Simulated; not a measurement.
# Charge stability of a double quantum dot, constant-interaction model with a charge sensor: effects of single changes

Capacitance matrix C = [[C1, -Cm], [-Cm, C2]], C1 = G1 + X1 + Cm + L1, C2 = G2 + X2 + Cm + L2. Gate charges n1 = (G1 V1 + X1 V2)/q, n2 = (X2 V1 + G2 V2)/q. The state (N1, N2) has U = (1/2) d^T E d with d = (N1 - n1, N2 - n2) and E = q^2 C^(-1). Leads at 0 V; no tunnel coupling, spin or level spacing. The sensor reads s1 <N1> + s2 <N2>.

Values chosen for this exercise: gate 1 to dot 1 G1 = 27 aF; gate 2 to dot 2 G2 = 19 aF; gate 2 to dot 1 X1 = 1 aF; gate 1 to dot 2 X2 = 2 aF; between the dots Cm = 35 aF; dot 1 to leads and ground L1 = 44 aF; dot 2 to leads and ground L2 = 49 aF; sensor weight of dot 1 s1 = 0.81; sensor weight of dot 2 s2 = 0.21; temperature T = 0.99 K; voltage of gate 2 V2 = 7.71 mV.

Constants: q = 1.602176634e-19 C, kB = 1.380649e-23 J/K, Vt = kB T/q. Results are converted to the units shown.

Each table varies one quantity; the others keep the values above.

## A scan of gate 1

Thermal means over all states within two electrons of the gate charges.

A scan of gate 1:
```
V1 (mV)	<N1>	<N2>	sensor	N1 of the ground state	N2 of the ground state
3.51	0.922	0.999	0.957	1	1
4.6	0.998	1.000	1.018	1	1
5.69	1.000	1.000	1.020	1	1
6.78	1.002	1.000	1.022	1	1
7.88	1.087	1.000	1.090	1	1
8.97	1.794	1.000	1.663	2	1
10.1	1.994	1.000	1.825	2	1
11.2	2.000	1.000	1.830	2	1
12.2	2.001	1.000	1.831	2	1
13.3	2.026	1.001	1.851	2	1
14.4	2.529	1.003	2.259	3	1
15.5	2.979	1.001	2.623	3	1
16.6	2.999	1.000	2.640	3	1
```

What does the comparison show?

The ground state changes 2 time(s) between the rows listed: (1,1) to (2,1); (2,1) to (3,1). Adding to dot 1 moves the sensor by s1 = 0.81, adding to dot 2 by s2 = 0.21, and a shift from dot 2 to dot 1 by 0.600. Far from triple points dot 1 gains an electron about every q/(G1 + X2 Cm/C2) = 5.79 mV.

## From two dots to one

The states (0,0), (1,0), (0,1) meet where E n = (EC1/2, EC2/2), and (1,1), (1,0), (0,1) where E n = (EC1/2 + ECm, EC2/2 + ECm); the gate voltages follow from n.

From two dots to one:
```
Cm (aF)	EC1 (meV)	ECm (meV)	ECm/EC1	separation of the triple points in n1 + n2
1.2	2.189	0.03690	0.01685	0.03270
2.8	2.145	0.08250	0.03846	0.07312
6.5	2.055	0.1746	0.08497	0.1548
15	1.899	0.3352	0.1765	0.2971
35	1.681	0.5602	0.3333	0.4965
82	1.460	0.7875	0.5395	0.6979
190	1.301	0.9507	0.7308	0.8426
440	1.210	1.044	0.8627	0.9254
1000	1.166	1.090	0.9346	0.9657
```

ECm/EC1 rises from 0.0169 to 0.935 (it equals Cm/C2), and the separation rises from 0.0327 to 0.966. Zero means a square lattice of independent dots; 1 means parallel lines one electron apart, as for a single large dot. EC1 falls from 2.19 to 1.17 meV.

## Across the interdot transition

The gate charges are n1 = 0.5000 + x, n2 = 0.5000 - x, a line through the middle of the (1,0)-(0,1) boundary. The detuning is U(0,1) - U(1,0); thermal means over all states within two electrons.

Across the interdot transition:
```
x	detuning (meV)	<N1>	<N2>	sensor
-0.23	-0.52275	0.0039870	0.99616	0.21242
-0.17	-0.38638	0.014542	0.98570	0.21878
-0.11	-0.25001	0.058104	0.94223	0.24493
-0.056	-0.12728	0.19271	0.80758	0.32569
0	0.00000	0.50000	0.50000	0.51000
0.056	0.12728	0.80729	0.19242	0.69431
0.11	0.25001	0.94190	0.057770	0.77507
0.17	0.38638	0.98546	0.014299	0.80122
0.23	0.52275	0.99601	0.0038370	0.80758
```

<N1> rises from 0.00399 to 0.996 while <N2> falls from 0.996 to 0.00384; their sum stays within 3.3e-4 of 1. The detuning moves by EC1 + EC2 - 2 ECm = 2.27 meV for each unit of x. The step is broader than a Fermi function of width kB T = 0.0853 meV, since (0,0) and (1,1) lie only ECm/2 = 3.3 kB T above the two states at x = 0 and are populated too.

A small program, about 0.01 s, one thread, Intel Xeon 2.30GHz (shared host): `OMP_NUM_THREADS=1 python calculate.py 2470036 2470037 out.jsonl`
